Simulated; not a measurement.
# Repeaters on a long line

k repeaters of size h (resistance R0/h, input and output capacitance h C0 each) cut the line into k parts: t = k [0.69 (R0/h)(c Lr/k + 2 h C0) + 0.38 r c (Lr/k)^2 + 0.69 r (Lr/k) h C0]. The best size is h = sqrt(R0 c/(r C0)) for any k. Switched capacitance c Lr + 2 k h C0.

Values chosen for this exercise:
- R0 = 17000 ohm (resistance of a unit repeater)
- C0 = 0.11 fF (input capacitance of a unit repeater)
- Lr = 1500 um (length of the long line)

r = 28.5363 ohm/um
c = 0.0316308 fF/um

The same in every row: best h = 13.088.

Result of one run:
```
t at best h (ps)	t at h/2 (ps)	capacitance at best h (fF)	capacitance at h/2 (fF)
194.02	215.28	73.361	60.404
```

Which number of repeaters k gave this result: 1, 9, 13, 24 or 52?

k = 9.

The whole series:
```
k	t at best h (ps)	t at h/2 (ps)	capacitance at best h (fF)	capacitance at h/2 (fF)
1	859.37	880.63	50.326	48.886
3	350.03	371.30	56.085	51.765
5	252.30	273.56	61.843	54.645
9	194.02	215.28	73.361	60.404
13	177.96	199.22	84.879	66.163
17	174.31	195.57	96.397	71.921
24	179.13	200.40	116.55	81.999
35	197.42	218.68	148.23	97.836
52	234.08	255.34	197.18	122.31
```

The delay goes from 859 through a minimum of 174 (at k = 17 among the rows listed) to 234 ps; the continuous optimum is k = Lr sqrt(0.38 r c/(1.38 R0 C0)) = 17.3. At the best row, halving their size costs 12.2 % in delay and saves 25.4 % of the switched capacitance.

A small program, about 0.01 s, one thread, Intel Xeon 2.30GHz (shared host): `OMP_NUM_THREADS=1 python calculate.py 2100130 2100131 out.jsonl`
